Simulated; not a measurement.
# p-channel MOS with a buried SiGe layer: buried and surface channels, step by step

A small program, about 0.03 s, one thread, Intel Xeon 2.30GHz (shared host): `OMP_NUM_THREADS=1 python calculate.py 2042203 2042204 out.jsonl` Printed values are rounded.

Gate, insulator, undoped silicon cap (tc), undoped SiGe layer (tw), n-type body with full ionisation. One permittivity for all semiconductor layers. u is the upward band bending at the top of the SiGe layer, where the buried holes p2 sit as a sheet; the surface holes p1 sit at the insulator. Each sheet is one two-dimensional band: p = D Vt ln(1 + exp(eta)), D = m m0 q/(pi hbar^2). E0 = Eg - Vt ln(Nc/Nd) is the height of the Fermi level above the valence edge in the neutral body. Cox = eps0 eox/tox.

Inputs (values chosen for the exercise); band and dielectric values close to those of silicon: temperature T = 200 K; band gap Eg = 1.1 eV; relative permittivity eps_r = 11.9; conduction-band density of states at T Nc = 1.5e19 cm^-3; relative permittivity of the gate insulator (close to silicon dioxide) eox = 3.9; insulator thickness tox = 4.8 nm; donor density of the body below the channel Nd = 9.3e17 cm^-3; flat-band voltage Vfb = 0.17 V; germanium fraction of the buried layer x = 0.44; valence-band offset per unit of x kv = 0.76 eV; silicon cap thickness tc = 1.4 nm; thickness of the SiGe layer tw = 10.1 nm; density-of-states mass of holes at the surface m1 = 0.48 m0; density-of-states mass of holes in the SiGe m2 = 0.35 m0; hole mobility at the surface u1 = 53 cm^2/(V s); hole mobility in the SiGe u2 = 310 cm^2/(V s); quantisation energy, taken equal in both channels Eq = 0.06 eV; gate voltage Vg = -1.28 V.

Constants: q = 1.602176634e-19 C, kB = 1.380649e-23 J/K, hbar = 1.054571817e-34 J s, m0 = 9.1093837015e-31 kg, Vt = kB T/q, eps0 = 8.8541878128e-14 F/cm where lengths are in cm. Results are converted to the units shown.

Range of the model: Fixed quantisation energies and sheet charges are rough: real levels rise with the field, and thin caps let the two channels merge.

## Starting value

u = 0.82 V.

u at the start = 0.82 V

## Iteration 1: new u

Depletion below the SiGe: u - Vt = q Nd W^2/(2 eps0 eps_r) + q Nd W tw/(eps0 eps_r); N_dep = Nd W; eta2 = (u + kv x - Eq - E0)/Vt; us = u + q (N_dep + p2) tc/(eps0 eps_r); eta1 = (us - Eq - E0)/Vt; Vg = Vfb - us - q (N_dep + p1 + p2)/Cox. Newton step u(new) = u - (Vg(u) - Vg)/s, s = dVg/du by central differences over 1e-6 V.

W = 25.0758 nm
N_dep = 2.33205e12 cm^-2
p2 = 6.39532e12 cm^-2
us = 1.00579 V
p1 = 7.24126e9 cm^-2
Vg(u) = -2.78107 V
s = -34.6762
u after iteration 1 = 0.776712 V

## Iteration 2: new u

As before.

W = 24.1945 nm
N_dep = 2.25009e12 cm^-2
p2 = 1.67703e12 cm^-2
us = 0.860314 V
p1 = 1.56456e6 cm^-2
Vg(u) = -1.56492 V
s = -18.8056
u after iteration 2 = 0.761561 V

## Course of the iteration

Stop when the step is below 1e-10 V, or after 40 iterations.

Course of the iteration:
```
iteration  u before the step (V)   step (V)
1                           0.82    -0.0433
2                       0.776712    -0.0152
3                       0.761561   -4.95e-3
4                       0.756612   -5.12e-4
5                       0.756101   -5.03e-6
6                       0.756096  -4.81e-10
7                       0.756096    < 1e-14
```

Converged in 7 iterations.

## Hole sheets and mean mobility

converged u = 0.756096 V

Depletion below the SiGe: u - Vt = q Nd W^2/(2 eps0 eps_r) + q Nd W tw/(eps0 eps_r); N_dep = Nd W; eta2 = (u + kv x - Eq - E0)/Vt; us = u + q (N_dep + p2) tc/(eps0 eps_r); eta1 = (us - Eq - E0)/Vt; Vg = Vfb - us - q (N_dep + p1 + p2)/Cox. Share p2/(p1 + p2); mean mobility (u1 p1 + u2 p2)/(p1 + p2); field in the cap q (N_dep + p2)/(eps0 eps_r).

p2 = 6.33586e11 cm^-2
p1 = 1.24109e5 cm^-2
share in the SiGe = 100.000 %
mean mobility = 310.000 cm^2/(V s)
field in the cap = 0.432443 MV/cm
drop across the cap = 0.0605420 V

The drop across the cap is 0.181 of the offset kv x = 0.334 eV, so the surface is the shallower well for holes.
